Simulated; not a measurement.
Sublimation growth of silicon carbide: vapour species, transport through an inert gas, growth rate and heat balance: one step, computed by a small program.

One-dimensional transport from source to seed; both surfaces are in equilibrium with SiC and carbon. Silicon is in excess in the vapour, so the carbon flux sets the growth. Molar volume of SiC 12.47 cm^3/mol; masses 28.09, 68.18 and 52.11 g/mol for Si, Si2C and SiC2.

Problem. Transport and growth rate. log10(p_i/Pa) = A_i - B_i/T. D = D0 (T_m/273)^n (1e5/p) at the mean temperature T_m. Flux of species i: J_i = (p_source - p_seed)/(R_d + R_i), R_d = k_B T_m L/D, R_i = 2 sqrt(2 pi m_i k_B T_m)/alpha for the two surfaces. Growth rate = (J_Si2C + 2 J_SiC2) V_m/N_A. Excess silicon = (J_Si + 2 J_Si2C + J_SiC2)/(J_Si2C + 2 J_SiC2) - 1.

Inputs (values chosen for the exercise, of the order of those over SiC in contact with graphite):

| quantity | value | unit |
|---|---|---|
| A(Si) | 12.8 | - |
| B(Si) | 27510 | K |
| A(Si2C) | 14.87 | - |
| B(Si2C) | 34160 | K |
| A(SiC2) | 15.07 | - |
| B(SiC2) | 34050 | K |
| seed temperature T | 2470 | K |
| source less seed temperature | 97 | K |
| gap L | 1.2 | cm |
| inert gas pressure p | 4400 | Pa |
| diffusivity at 273 K and 1e5 Pa | 0.15 | cm^2/s |
| temperature exponent of D | 1.81 | - |
| sticking coefficient alpha | 0.92 | - |
| boule length | 2.7 | cm |

Constants: k_B = 1.380649e-23 J/K; u = 1.6605390666e-27 kg; N_A = 6.02214076e+23 1/mol.

Give: D; R_d/R_i for SiC2; fluxes; growth rate; excess silicon per SiC grown; time for the boule at this rate.

Solution.

D = 190.22 cm^2/s

R_d/R_i for SiC2 = 73.388

fluxes (1/(cm^2 s)): Si 3.3925e+17, Si2C 1.1475e+17, SiC2 2.0077e+17

growth rate = 0.38487 mm/h

excess silicon per SiC grown = 0.49046

time for the boule at this rate = 70.153 h

Diffusion through the gas limits the rate. These fluxes carry 0.49 silicon atoms per SiC beyond what growth needs; they must escape or react with the walls, and the source is left rich in carbon.
